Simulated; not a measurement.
# Inputs raised by 10 %, one at a time

Model: liquidus of a compound AB in a simple-solution melt, liquid-phase epitaxy and vapour pressures. Computed by a small Python program. Command: `OMP_NUM_THREADS=1 python calculate.py 3007247 3007248 out.jsonl liq35 sens`. One thread of a shared host (Intel(R) Xeon(R) Processor @ 2.30GHz), about 0.02 s of CPU time with the checks.

x is the atom fraction of B in the melt. The melt is a simple solution: R T ln gamma_B = W (1 - x)^2, R T ln gamma_A = W x^2, W = a + b T. The solid AB is stoichiometric.

Inputs (values chosen for the exercise, modelled on GaAs for the melt):

| quantity | value | unit |
|---|---|---|
| melting point T_F | 1511 | K |
| entropy of fusion S_F | 67.9 | J/(mol K) |
| interaction a | 21.5 | kJ/mol |
| interaction slope b | -38.5 | J/(mol K) |
| saturation temperature T | 1118 | K |
| molar volume of the melt V_L | 12 | cm^3/mol |
| lattice constant a0 | 5.653 | angstrom |
| heat of evaporation of A | 262 | kJ/mol |
| entropy of evaporation of A | 103 | J/(mol K) |
| heat of evaporation of B as (1/2) B2 | 83.2 | kJ/mol |
| entropy of evaporation of B as (1/2) B2 | 58.9 | J/(mol K) |

Constants: R = 8.314462618 J/(mol K); N_A = 6.02214076e+23 1/mol; k_B = 8.617333262e-05 eV/K.

Method:
- Liquidus (Vieland): f(x) = R T ln[4 x (1 - x)] + 2 W (1/2 - x)^2 + S_F (T_F - T) = 0.
- Newton steps with f' = (1 - 2x)[R T/(x (1 - x)) - 2 W], from the dilute estimate x = (1/4) exp[-(S_F (T_F - T) + W/2)/(R T)]; stop below 1e-13; f under 1e-6 shown as 0.
- dx/dT = -(df/dT)/f', df/dT = R ln[4 x (1 - x)] + 2 b (1/2 - x)^2 - S_F, f' = (1 - 2x)[R T/(x (1 - x)) - 2 W]. Concentrations: C_L = x N_A/V_L in the melt, C_S = 4/a0^3 in the solid; m = dT/dC_L.
- Over the A-rich liquidus: p_A = gamma_A (1 - x) exp(S_A/R - H_A/(R T)), p_B2 = [gamma_B x exp(S_B/R - H_B/(R T))]^2, in bar. Free evaporation is congruent while the A flux over this liquidus is at least the B flux; with A and B2 taken as equal in mass for the estimate, T_c solves p_A = 2 p_B2.

Runs:

| input moved | from | to | solubility x | dx/dT (1/K) | apparent heat of solution k_B T^2 d ln x/dT (eV) | congruent temperature T_c (K) |
|---|---|---|---|---|---|---|
| base run | - | - | 0.03942 | 3.759e-04 | 1.027 | 928 |
| melting point T_F (K) | 1511 | 1662.1 | 0.01423 | 1.604e-04 | 1.215 | 1140 |
| entropy of fusion S_F (J/(mol K)) | 67.9 | 74.69 | 0.03046 | 3.257e-04 | 1.151 | 1000 |
| interaction a (kJ/mol) | 21.5 | 23.65 | 0.03607 | 3.552e-04 | 1.060 | 906 |
| interaction slope b (J/(mol K)) | -38.5 | -42.35 | 0.04660 | 4.213e-04 | 0.974 | 966 |
| saturation temperature T (K) | 1118 | 1229.8 | 0.09719 | 6.574e-04 | 0.882 | 928 |
| molar volume of the melt V_L (cm^3/mol) | 12 | 13.2 | 0.03942 | 3.759e-04 | 1.027 | 928 |

Exponents ln(y'/y) / ln(x'/x):

| input | solubility x | dx/dT | apparent heat of solution k_B T^2 d ln x/dT | congruent temperature T_c |
|---|---|---|---|---|
| melting point T_F | -10.692 | -8.934 | 1.758 | 2.155 |
| entropy of fusion S_F | -2.704 | -1.506 | 1.198 | 0.786 |
| interaction a | -0.931 | -0.596 | 0.335 | -0.255 |
| interaction slope b | 1.757 | 1.196 | -0.561 | 0.421 |
| saturation temperature T | 9.468 | 5.865 | -1.604 | 0.000 |
| molar volume of the melt V_L | 0.000 | 0.000 | 0.000 | 0.000 |

Among the inputs moved here: solubility x answers most in size to melting point T_F (exponent -10.692), next to saturation temperature T (+9.468); its exponent is below 0.0005 for molar volume of the melt V_L. dx/dT answers most in size to melting point T_F (exponent -8.934), next to saturation temperature T (+5.865); its exponent is below 0.0005 for molar volume of the melt V_L. apparent heat of solution k_B T^2 d ln x/dT answers most in size to melting point T_F (exponent +1.758), next to saturation temperature T (-1.604); its exponent is below 0.0005 for molar volume of the melt V_L. congruent temperature T_c answers most in size to melting point T_F (exponent +2.155), next to entropy of fusion S_F (+0.786); its exponent is below 0.0005 for saturation temperature T, molar volume of the melt V_L.
